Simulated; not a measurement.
Inside a calculation. Model: scattering rates of a carrier in a spherical band by Fermi's golden rule. Computed by a small Python program that keeps every step. Command: `OMP_NUM_THREADS=1 python calculate.py 3003019 3003020 out.jsonl scatter walk`. One thread of a shared host (Intel(R) Xeon(R) Processor @ 2.30GHz), about 0.01 s of CPU time with the checks. Intermediate numbers are printed to about 6 digits and carried at full precision; extremes and crossings named in words are read from the listed rows.

For isotropic or elastic processes the rate listed is the momentum relaxation rate; for polar optical scattering the out-scattering rate W and the momentum rate W (1 - (k'/k) <cos>) differ. Transfer to upper valleys is left out, so total rates above their minima (about 0.3 eV in GaAs) are too low.

Inputs (values chosen for the exercise, modelled on CdTe): effective mass m = 0.0968 m_0; static permittivity eps_s = 10.2; high-frequency permittivity eps_inf = 7.1; density rho = 5850 kg/m^3; sound velocity v_l = 3370 m/s; acoustic deformation potential D_A = 6.2 eV; optical phonon energy hbar w = 21.3 meV; piezoelectric coupling K = 0.011; ionised impurity density N_I = 2.6e+17 1/cm^3; temperature T = 500 K; carrier energy E = 22 meV; neutral impurity density N_n = 7.7e+17 1/cm^3.

Crystal: polar. Band: parabolic. Impurity formula: Conwell-Weisskopf. Further scattering: neutral impurities.

Constants: m_0 = 9.1093837015e-31 kg; e = 1.602176634e-19 C; hbar = 1.054571817e-34 J s; k_B = 8.617333262e-05 eV/K; k_B = 1.380649e-23 J/K; hbar = 6.582119569e-16 eV s; eps_0 = 8.8541878128e-12 F/m.

## The band at energy E

Parabolic band: E = hbar^2 k^2/(2 m), speed v = hbar k/m, states per spin, volume and energy g(E) = m k/(2 pi^2 hbar^2). Masses are multiplied by m_0 and all formulas are in SI units.

wave number k = 0.236422 1/nm

speed v = 282748 m/s

g(E) = 1.52153e+19 1/(eV cm^3)

## Phonon occupation

Phonon occupation N_q = 1/(exp(hbar w/(k_B T)) - 1).

N_q = 1.56388

Above the threshold emission is favoured over absorption by (N_q + 1)/N_q = exp(hbar w/k_B T) = 1.64, apart from the density of final states.

## Acoustic phonons

Acoustic deformation potential (elastic, equipartition, absorption and emission together): 1/tau = 2 pi k_B T D_A^2 g(E)/(hbar rho v_l^2).

acoustic rate = 5.80117e+11 1/s

## Polar optical phonons

Polar optical, unscreened: W = e^2 w (1/eps_inf - 1/eps_s) m (1 + 2 alpha E') ln|(k + k')/(k - k')| / (4 pi eps_0 hbar^2 k), times N_q for absorption (E' = E + hbar w) and N_q + 1 for emission (E' = E - hbar w > 0), with alpha = 0 for a parabolic band; mean cosine of the angle <cos> = (k^2 + k'^2)/(2 k k') - 1/ln|(k + k')/(k - k')|. Momentum rate of a polar process: W (1 - (k'/k) <cos>).

Polar optical processes at E:
```
process                 W (1/s)     <cos>  momentum rate (1/s)
optical absorption  2.99306e+13  0.497856          9.02553e+12
optical emission    9.90922e+12  0.119174          9.69857e+12
```

The 1/q^2 coupling favours forward scattering: for absorption <cos> = 0.50 and the momentum rate is 0.30 times W.

## Ionised impurities

Singly charged impurities, momentum relaxation: 1/tau = N_I e^4 m (1 + 2 alpha E) Phi/(8 pi (eps_s eps_0)^2 hbar^3 k^3), with alpha = 0 for a parabolic band. Conwell-Weisskopf: Phi = ln(1 + y^2), y = 4 pi eps_s eps_0 E N_I^(-1/3)/e^2 (largest impact parameter N_I^(-1/3)/2).

y = 2.44163

ionised-impurity rate = 9.22662e+12 1/s

## All rates at E

Piezoelectric (elastic, unscreened, momentum relaxation): 1/tau = e^2 K^2 k_B T m (1 + 2 alpha E)/(2 pi eps_s eps_0 hbar^3 k), with alpha = 0 for a parabolic band. Neutral impurities (Erginsoy): 1/tau = 20 N_n a_B hbar/m, a_B = 4 pi eps_s eps_0 hbar^2/(m e^2). Rates add: 1/tau_m is the sum, and the mean free path is v tau_m.

Momentum relaxation rates:
```
process              rate (1/s)   share (%)
acoustic            5.80117e+11    0.442027
optical absorption  9.02553e+12     6.87712
optical emission    9.69857e+12     7.38995
piezoelectric       1.20165e+10  0.00915615
ionised impurity    9.22662e+12     7.03034
neutral impurity    1.02697e+14     78.2514
```

momentum relaxation time tau_m = 7.61963 fs

mean free path = 2.15443 nm

The largest rate is neutral impurity (78 %), then optical emission (7 %). Caution: hbar/tau is more than half the carrier energy, so the golden rule and a sharp energy lose their meaning. Caution: Erginsoy's formula holds for k a_B below about 0.5 and for dopants that stay neutral, which means low temperature; elsewhere it is only a rough constant rate.

## Rates against energy

The formulas are those given above.

Momentum relaxation rates (1e12/s) and the total time:
```
E (meV)  acoustic  optical absorption  optical emission  piezoelectric  ionised impurity  neutral impurity  tau_m (fs)
2.1       0.17923             11.0371            0.0000      0.0388938            8.5285           102.697     8.16454
5.3       0.28474             10.6061            0.0000      0.0244823           11.9487           102.697     7.96425
11.0      0.41020              9.9641            0.0000      0.0169939           12.2716           102.697     7.97703
19.0      0.53911              9.2517            0.0000      0.0129304           10.0420           102.697     8.16041
23.0      0.59315              8.9542           14.2475      0.0117524            8.9722           102.697     7.38138
32.0      0.69965              8.3866           23.1820      0.0099636            7.0773           102.697     7.03964
47.0      0.84792              7.6568           21.9902      0.0082213            5.0855           102.697     7.23140
75.0      1.07111              6.7107           17.8449      0.0065082            3.2125           102.697     7.60208
130.0     1.41018              5.5901           13.2147      0.0049433            1.7687           102.697     8.02016
210.0     1.79231              4.6691           10.0647      0.0038894            1.0157           102.697     8.31650
```

The largest rate is neutral impurity from 2.10 to 210 meV. Crossing hbar w = 21.3 meV opens emission: tau_m goes from 8.16 to 7.38 fs between the two rows around it. The impurity rate goes between the last rows as E^-1.16, against the E^(-3/2) of unscreened Rutherford scattering; the acoustic rate follows g(E) and grows by a factor 10.0 over the table. At 2.1, 5.3, 11, 19, 23, 32, 47, 75, 130 meV hbar/tau exceeds E/2, so the golden rule loses its meaning there. Erginsoy's formula holds for k a_B below about 0.5 and for dopants that stay neutral, which means low temperature; elsewhere it is only a rough constant rate.

Checks made by the program: mean cosine against numerical integration over the angle (relative difference below 1e-10).
